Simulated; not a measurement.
Inside a calculation. Model: liquidus of a compound AB in a simple-solution melt, liquid-phase epitaxy and vapour pressures. Computed by a small Python program that keeps every step. Command: `OMP_NUM_THREADS=1 python calculate.py 3020568 3020569 out.jsonl liq35 walk`. One thread of a shared host (Intel(R) Xeon(R) Processor @ 2.30GHz), about 0.05 s of CPU time with the checks. Intermediate numbers are printed to about 5 digits and carried at full precision; extremes and crossings named in words are read from the listed rows.

x is the atom fraction of B in the melt. The melt is a simple solution: R T ln gamma_B = W (1 - x)^2, R T ln gamma_A = W x^2, W = a + b T. The solid AB is stoichiometric.

Inputs (values chosen for the exercise, modelled on InP for the melt):
```
quantity                                   value       unit
melting point T_F                           1335          K
entropy of fusion S_F                       57.3  J/(mol K)
interaction a                                 19     kJ/mol
interaction slope b                        -15.8  J/(mol K)
saturation temperature T                     858          K
step dT                                      6.8          K
cooling rate c                              0.24      K/min
growth time t                               0.35        min
diffusivity in the melt D                3.9e-05     cm^2/s
molar volume of the melt V_L                17.6   cm^3/mol
lattice constant a0                        5.869   angstrom
melt depth w                                 4.7         mm
heat of evaporation of A                     249     kJ/mol
entropy of evaporation of A                  104  J/(mol K)
heat of evaporation of B as (1/2) B2         102     kJ/mol
entropy of evaporation of B as (1/2) B2     67.8  J/(mol K)
```

Growth programme: ramp cooling.

Constants: R = 8.314462618 J/(mol K); N_A = 6.02214076e+23 1/mol; k_B = 8.617333262e-05 eV/K.

## Solubility on the A-rich side

Liquidus (Vieland): f(x) = R T ln[4 x (1 - x)] + 2 W (1/2 - x)^2 + S_F (T_F - T) = 0. Newton steps with f' = (1 - 2x)[R T/(x (1 - x)) - 2 W], from the dilute estimate x = (1/4) exp[-(S_F (T_F - T) + W/2)/(R T)]; stop below 1e-13; f under 1e-6 shown as 0.

W = 5.4436 kJ/mol

Newton steps:
```
step          x    f (J/mol)  f' (J/mol)
1     0.0037009  -6.6594e+01  1.9096e+06
2     0.0037358  -3.1472e-01  1.8916e+06
3     0.0037359  -7.0742e-06  1.8915e+06
4     0.0037359            0  1.8915e+06
```

solubility x = 0.0037359

The dilute estimate is 0.991 of the root. An ideal melt (W = 0) would dissolve x = 0.0054; the B-rich branch lies at 1 - x.

## Slope of the liquidus

dx/dT = -(df/dT)/f', df/dT = R ln[4 x (1 - x)] + 2 b (1/2 - x)^2 - S_F, f' = (1 - 2x)[R T/(x (1 - x)) - 2 W]. Concentrations: C_L = x N_A/V_L in the melt, C_S = 4/a0^3 in the solid; m = dT/dC_L.

dx/dT = 5.2900e-05 1/K

C_L = 1.2783e+20 1/cm^3

C_S = 1.9786e+22 1/cm^3

slope m = 5.5246e-19 K cm^3

apparent heat of solution k_B T^2 d ln x/dT = 0.89827 eV

## Layer thickness

Semi-infinite melt (Hsieh): step d = 2 dT sqrt(D t/pi)/(C_S m); ramp d = (4/3) c sqrt(D/pi) t^(3/2)/(C_S m); supercooling is their sum. A melt of depth w can give at most w (undercooling)/(C_S m).

thickness d = 0.0016543 micrometre

largest thickness from this melt = 0.036117 micrometre

sqrt(D t)/w = 0.060890

The layer uses 5 % of what the melt could give.

## Three programmes

The formulas are those given above.

Thickness (micrometre):
```
t (min)    step        ramp  supercooling  sqrt(D t) (mm)
0.2      0.1519  7.1459e-04        0.1526          0.2163
0.5      0.2401  2.8247e-03        0.2429          0.3421
1.0      0.3395  7.9894e-03        0.3475          0.4837
2.0      0.4802  2.2597e-02        0.5028          0.6841
5.0      0.7593  8.9324e-02        0.8486          1.0817
10.0     1.0737  2.5265e-01        1.3264          1.5297
20.0     1.5185  7.1459e-01        2.2331          2.1633
```

Step cooling goes as t^(1/2), ramp cooling as t^(3/2); they are equal at t = 3 dT/(2 c) = 42.5 min. The local exponent of their sum runs from 0.51 to 0.75. Rows with sqrt(D t) above about half the depth of 4.7 mm are overestimates.

## Vapour pressures and congruent evaporation

Over the A-rich liquidus: p_A = gamma_A (1 - x) exp(S_A/R - H_A/(R T)), p_B2 = [gamma_B x exp(S_B/R - H_B/(R T))]^2, in bar. Free evaporation is congruent while the A flux over this liquidus is at least the B flux; with A and B2 taken as equal in mass for the estimate, T_c solves p_A = 2 p_B2.

log10 p_A = -9.7280

log10 p_B2 = -9.5337

congruent temperature T_c = 786.55 K

T is above T_c: in vacuum B leaves faster and droplets of A form unless a B flux is supplied.

## The liquidus

The formulas are those given above.

Solubility; ideal: W = 0; dilute: (1/4) exp[-(S_F (T_F - T) + W/2)/(R T)]:
```
T (K)           x       ideal      dilute   W (kJ/mol)
668    1.2007e-04  2.5677e-04  1.2002e-04   8.4456e+00
774    1.0034e-03  1.6957e-03  1.0003e-03   6.7708e+00
881    5.1321e-03  7.2232e-03  5.0697e-03   5.0802e+00
988    1.8704e-02  2.2738e-02  1.8078e-02   3.3896e+00
1095   5.4191e-02  5.8639e-02  5.0283e-02   1.6990e+00
1202   1.3475e-01  1.3479e-01  1.1657e-01   8.4000e-03
1282   2.5642e-01  2.5104e-01  1.9943e-01  -1.2556e+00
1322   3.7687e-01  3.7201e-01  2.5457e-01  -1.8876e+00
```

x over the ideal value is 0.47 in the first row and 1.01 in the last, and lies between 0.47 and 1.02: W > 0 lowers the solubility and W < 0 raises it, by about exp(-W/(2 R T)) when dilute. The dilute form is within 5 % in 4 of the eight rows. Near T_F the liquidus closes as a parabola about x = 1/2.

Checks made by the program: x against bracketed root finding (relative difference below 1e-10).
